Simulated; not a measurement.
p-n heterojunction, non-linear Poisson equation by Newton steps, Fermi-Dirac statistics: two steps of the calculation.

One dimension, material 1 (p-type) at x < 0 and material 2 (n-type) at x > 0. Band edges: Ec = -psi in material 1 and -psi + dEc in material 2, Ev = Ec - Eg. Flat quasi-Fermi levels: 0 for holes, +V for electrons. n = Nc F((EFn - Ec)/Vt), p = Nv F((Ev - EFp)/Vt), with F(eta) = F_1/2(eta) = (2/sqrt(pi)) int_0^infinity sqrt(u) du/(1 + exp(u - eta)) (Fermi-Dirac statistics); full ionisation, no interface charge, classical densities; the doping types are chosen for the exercise.

Values chosen for this exercise; band and dielectric values close to those of Si and SiGe:
- T = 350 K (temperature)
- Eg1 = 1.1 eV (band gap of material 1)
- Nc1 = 3.48e19 cm^-3 (conduction-band density of states of material 1)
- Nv1 = 3.33e19 cm^-3 (valence-band density of states of material 1)
- Eg2 = 0.931 eV (band gap of material 2)
- Nc2 = 2.39e19 cm^-3 (conduction-band density of states of material 2)
- Nv2 = 1.26e19 cm^-3 (valence-band density of states of material 2)
- dEc = -0.02 eV (conduction-band offset Ec2 - Ec1)
- N1 = 3.6e16 cm^-3 (acceptor density of material 1)
- N2 = 1.3e18 cm^-3 (donor density of material 2)
- V = 0.19 V (bias of side 1 against side 2)

Constants: q = 1.602176634e-19 C, kB = 1.380649e-23 J/K, Vt = kB T/q. Results are converted to the units shown.

Problem 1. Densities, residual and Jacobian diagonal. n_i = Nc F(a_n), a_n = (V - Ec_i)/Vt; p_i = Nv F(a_p), a_p = (Ec_i - Eg)/Vt; rho_i = p_i - n_i + C_i with C = -N1 or +N2; g_i = (Nc F'(a_n) + Nv F'(a_p))/Vt with F' = F_-1/2(eta) = (1/sqrt(pi)) int_0^infinity u^(-1/2) du/(1 + exp(u - eta)). Box widths w_i = (h_(i-1) + h_i)/2 in cm. Residual F_i = a_i (psi_(i+1) - psi_i) - a_(i-1) (psi_i - psi_(i-1)) + q rho_i w_i; Jacobian: a_(i-1) and a_i beside the diagonal, b_i = -a_(i-1) - a_i - q g_i w_i on it. The two end nodes are fixed.

```
node,x (nm),psi at the start (V),material
0,-375,-0.89402040,1
1,-165,-0.89402040,1
2,-71.4,-0.89402040,1
3,-29.3,-0.89402040,1
4,-10.4,-0.89402040,1
5,-1.9,-0.89402040,1
6,1.9,-0.29723363,2
7,6.56,-0.29723363,2
8,12.3,-0.29723363,2
9,19.3,-0.29723363,2
10,27.9,-0.29723363,2
11,38.4,-0.29723363,2
```

```
interval,coupling a_i (F/cm^2)
0,4.9330475e-8
1,1.1067735e-7
2,2.4606650e-7
3,5.4811639e-7
4,1.2187529e-6
5,2.8485567e-6
6,2.4320516e-6
7,1.9744530e-6
8,1.6190515e-6
9,1.3178326e-6
10,1.0793677e-6
```

psi_L = -0.89402040 V
psi_R = -0.29723363 V

Give: n; p; residual F; diagonal b.

Solution 1.

```
node,n (cm^-3),p (cm^-3)
0,2.5359e9,3.6000e16
1,2.5359e9,3.6000e16
2,2.5359e9,3.6000e16
3,2.5359e9,3.6000e16
4,2.5359e9,3.6000e16
5,2.5359e9,3.6000e16
6,1.3000e18,4.8590e9
7,1.3000e18,4.8590e9
8,1.3000e18,4.8590e9
9,1.3000e18,4.8590e9
10,1.3000e18,4.8590e9
11,1.3000e18,4.8590e9
```

```
node,residual F (1e-6 C/cm^2),diagonal b (F/cm^2)
1,0.0000,-3.0619e-6
2,0.0000,-1.6538e-6
3,0.0000,-1.3772e-6
4,0.0000,-2.0288e-6
5,1.7000,-4.1849e-6
6,-1.7000,-8.1467e-6
7,0.0000,-7.9299e-6
8,0.0000,-7.9096e-6
9,0.0000,-8.2219e-6
10,0.0000,-8.8680e-6
```

Problem 2. Band edges, densities and displacement. Ec, Ev, n and p as defined; D = a_k (psi_(k+1) - psi_k) on the interval that holds the interface.

```
node,x (nm),converged psi (V),material
0,-375,-0.89402040,1
1,-165,-0.88900324,1
2,-71.4,-0.76557296,1
3,-29.3,-0.55326313,1
4,-10.4,-0.42567348,1
5,-1.9,-0.35927615,1
6,1.9,-0.32523237,2
7,6.56,-0.30710123,2
8,12.3,-0.29986481,2
9,19.3,-0.29776739,2
10,27.9,-0.29731302,2
11,38.4,-0.29723363,2
```

```
interval,coupling a_i (F/cm^2)
0,4.9330475e-8
1,1.1067735e-7
2,2.4606650e-7
3,5.4811639e-7
4,1.2187529e-6
5,2.8485567e-6
6,2.4320516e-6
7,1.9744530e-6
8,1.6190515e-6
9,1.3178326e-6
10,1.0793677e-6
```

Wanted: Ec; Ev; n; p; D.

Solution 2.

```
node,Ec (eV),Ev (eV),n (cm^-3),p (cm^-3)
0,0.8940,-0.2060,2.536e9,3.600e16
1,0.8890,-0.2110,2.995e9,3.048e16
2,0.7656,-0.3344,1.793e11,5.092e14
3,0.5533,-0.5467,2.046e14,4.465e11
4,0.4257,-0.6743,1.406e16,6.495e9
5,0.3593,-0.7407,1.269e17,7.186e8
6,0.3052,-0.6258,5.197e17,1.229e10
7,0.2871,-0.6439,9.422e17,6.740e9
8,0.2799,-0.6511,1.193e18,5.302e9
9,0.2778,-0.6532,1.278e18,4.946e9
10,0.2773,-0.6537,1.297e18,4.872e9
11,0.2772,-0.6538,1.300e18,4.859e9
```

D = 96.98 nC/cm^2

A small program, `OMP_NUM_THREADS=1 python calculate.py 2040173 2040174 out.jsonl`; Intel Xeon 2.30GHz, shared host, one thread, about 0.2 s.
